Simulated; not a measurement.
Inside a calculation. Model: strained alloy layer of AlAs and GaAs on (001) GaAs, model-solid band line-up.

A small program, `OMP_NUM_THREADS=1 python calculate.py 2690161 2690162 out.jsonl`; Intel Xeon 2.30GHz, shared host, one thread, about 0.01 s. Printed values are rounded.

The layer is x parts of the first compound and 1 - x of the second, grown coherently on the second as substrate and barrier. Rows of the table: lattice constant a, average valence level Ea on an absolute scale, spin-orbit splitting so, gaps at Gamma, X and L, hydrostatic deformation potentials av and ac (Gamma), shear potential b, elastic constants, electron and heavy-hole (along z) masses. All are interpolated linearly in x; gaps get -C x (1 - x), taken wholly in the conduction band; real line-ups can differ from this model by 0.1 eV or more.

Inputs (values chosen for the exercise):
- x = 0.33 (fraction of the first compound in the layer)
- CG = 0.37 eV (bowing of the Gamma gap)
- CX = 0.055 eV (bowing of the X gap)
- CL = 0 eV (bowing of the L gap)

Range of the model: The X or L gap of the relaxed alloy lies near or below the Gamma gap, so the Gamma edge computed here may not be the lowest conduction edge.

## Relaxed alloy and strain

Binary compounds, values chosen for the exercise:
```
              close to AlAs  close to GaAs
a (angstrom)          5.661          5.653
Ea (eV)               -7.49          -6.92
so (eV)               0.282          0.336
EG (eV)                3.01           1.44
EX (eV)                2.19           1.91
EL (eV)                2.38            1.7
av (eV)                 2.5           1.17
ac (eV)                -5.7          -7.28
b (eV)                -1.49          -1.68
c11 (GPa)               125            118
c12 (GPa)              54.1           53.6
me (m0)               0.151         0.0676
mh (m0)               0.465          0.355
```

In-plane strain e = (a_substrate - a)/a, e_z = -2 (c12/c11) e, volume change 2 e + e_z.

a = 5.655640 angstrom
Gamma gap = 1.876293 eV
X gap = 1.990239 eV
L gap = 1.924400 eV
e = -0.04667907 %
e_z = 0.04172056 %
volume change = -0.05163758 %

The relaxed alloy has its lowest gap at Gamma (direct). The layer is under compressive in-plane strain.

## Band edges and offsets

In-plane strain e = (a_substrate - a)/a, e_z = -2 (c12/c11) e, volume change 2 e + e_z. With v = 2 e + e_z and d = 2 b (e_z - e): Eav = Ea + av v; E_hh = Eav + so/3 - d/2; E_lh = Eav - so/6 + d/4 + sqrt(so^2 + so d + 9 d^2/4)/2; E_c = Ea + so/3 + EG + ac v (Gamma). Substrate: E_v = Ea + so/3, E_c = E_v + EG. Well depths: dEc = E_c(substrate) - E_c, dEhh = E_hh - E_v(substrate), dElh likewise; strained Gamma gap E_c - max(E_hh, E_lh); positive values confine carriers in the layer.

d = -0.002859374 eV
E_hh = -7.001441 eV
E_lh = -7.004288 eV
E_c = -5.122257 eV
strained Gamma gap = 1.879184 eV
dEc = -0.2457430 eV
dEhh = -0.1934411 eV
dElh = -0.1962876 eV

The heavy-hole band lies on top, by 2.85 meV. At Gamma the line-up is type I, the layer is a barrier for both carriers.

## Critical thickness

In-plane strain e = (a_substrate - a)/a. Matthews-Blakeslee for 60-degree dislocations in a single layer: hc = k (ln(hc/bv) + 1), k = bv (1 - nu/4)/(4 pi |e| (1 + nu)), nu = c12/(c11 + c12), bv = a/sqrt(2); the larger root.

nu = 0.3088611
bv = 0.3999141 nm
hc = 377.2993 nm

The layer, Lw = 11.1 nm, is thinner than hc, so it stays coherent by this criterion.

Time and hardware: the run behind this took under 0.01 s (wall time) on one thread of Intel Xeon at 2.3 GHz. The machine was shared with other jobs.
